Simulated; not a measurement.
Worked calculation: diffusion-limited precipitation (Ham) of oxygen in silicon, with curvature and internal gettering. Computed by a small Python program that keeps every step. Command: `OMP_NUM_THREADS=1 python calculate.py 3017406 3017407 out.jsonl oxyprecip walk`. One thread of a shared host (Intel(R) Xeon(R) Processor @ 2.30GHz), about 0.02 s of CPU time with the checks. Intermediate numbers are printed to about 5 digits and carried at full precision; extremes and crossings named in words are read from the listed rows.

N equal spheres grow from a supersaturated solution; each draws the steady flux of an isolated sphere, and the matrix concentration C falls as they grow.

Inputs (values chosen for the exercise, modelled on interstitial oxygen and iron in Czochralski silicon):
```
quantity                                 value    unit
oxygen concentration C0                5.2e+17  1/cm^3
solubility prefactor                     1e+23  1/cm^3
solubility energy                         1.51      eV
diffusion prefactor                       0.12  cm^2/s
diffusion energy                          2.51      eV
oxygen density in the precipitate C_p  4.6e+22  1/cm^3
interface energy gamma                    0.38   J/m^2
precipitate density N                  1.4e+09  1/cm^3
starting radius r0                         4.4      nm
temperature T                             1025       C
time t                                      31       h
metal diffusion prefactor               0.0011  cm^2/s
metal diffusion energy                   0.656      eV
gettering temperature T_g                  500       C
```

Constants: k_B = 8.617333262e-05 eV/K; k_B = 1.380649e-23 J/K.

## Solubility, diffusivity and critical radius

C* and D are prefactor x exp(-energy/(k_B T)); S = C0/C*; capillary length l = 2 gamma/(C_p k_B T); critical radius r_c = l/ln S (strain ignored). Temperatures in kelvin are T(C) + 273.15.

solubility C* = 1.3733e+17 1/cm^3

diffusivity D = 2.1611e-11 cm^2/s

supersaturation S = 3.7865

capillary length l = 0.92182 nm

critical radius r_c = 0.69234 nm

r0 is 6.36 times r_c, so the particles grow.

## Ham scales

Final radius without curvature: r_f = (r0^3 + 3 (C0 - C*)/(4 pi N C_p))^(1/3); time constant tau = 1/(4 pi N D r_f). Early law: r^2 = r0^2 + 2 D t (C0 - C*)/C_p.

final radius r_f = 112.36 nm

time constant tau = 65.023 h

radius from the early law = 63.498 nm

## Growth for the time t

dr/dt = D (C - C* exp(l/r))/(C_p r), C = C0 - (4 pi/3) N C_p (r^3 - r0^3), integrated adaptively (tolerance 1e-10); oxygen precipitated = C0 - C, its share of the excess = (C0 - C)/(C0 - C*).

radius r = 61.023 nm

oxygen precipitated = 6.1276e+16 1/cm^3

share of the excess precipitated = 0.16013

t/tau = 0.477: depletion slows the growth.

## Full kinetics against the limiting laws

Share precipitated = (4 pi/3) N C_p (r^3 - r0^3)/(C0 - C*). Early law as above; Avrami form 1 - exp(-(2t/(3 tau))^(3/2)), which has the early slope for r0 = 0; late law 1 - share proportional to exp(-t/tau). Early-law shares above 1 are formal, as that law ignores depletion.

Course of precipitation:
```
t/tau   t (h)  r (nm)  share, full  share, early law  share, Avrami
0.03     1.95   16.22   2.9461e-03        3.0997e-03     2.8244e-03
0.10     6.50   28.94   1.7035e-02        1.7750e-02     1.7066e-02
0.20    13.00   40.56   4.6974e-02        4.9467e-02     4.7520e-02
0.40    26.01   56.34   1.2598e-01        1.3883e-01     1.2865e-01
0.70    45.52   72.08   2.6393e-01        3.2030e-01     2.7297e-01
1.00    65.02   82.87   4.0117e-01        5.4613e-01     4.1977e-01
1.50    97.53   94.57   5.9621e-01        1.0022e+00     6.3212e-01
2.00   130.05  101.55   7.3814e-01        1.5422e+00     7.8553e-01
3.00   195.07  108.31   8.9568e-01        2.8315e+00     9.4089e-01
4.00   260.09  110.80   9.5884e-01        4.3582e+00     9.8715e-01
```

The share grows as t^1.46 between the second and third rows (3/2 for negligible r0). The early law is within 10 % in 3 of the 10 rows. Between the last rows 1 - share decays at a rate 0.93/tau (1/tau in the late limit without curvature). The Avrami form gives 0.632 against 0.596 at 1.5 tau and 0.987 against 0.959 at 4 tau; its exponent keeps growing as t^(3/2), and it leaves out the curvature that keeps some oxygen in solution.

## Gettering of a fast metal

The precipitates act as perfect sinks: tau_g = 1/(4 pi N r D_m) with r after the time t, D_m = prefactor x exp(-energy/(k_B T_g)); mean spacing N^(-1/3).

metal diffusivity D_m = 5.8245e-08 cm^2/s

gettering time tau_g = 159.92 s

mean spacing = 8.9390 um

Caution: one size class, no nucleation, no strain and no self-interstitials: real distributions coarsen, and the sinks work only while the metal is supersaturated.

Checks made by the program: integration without curvature against Ham's closed form (relative difference 2e-10).
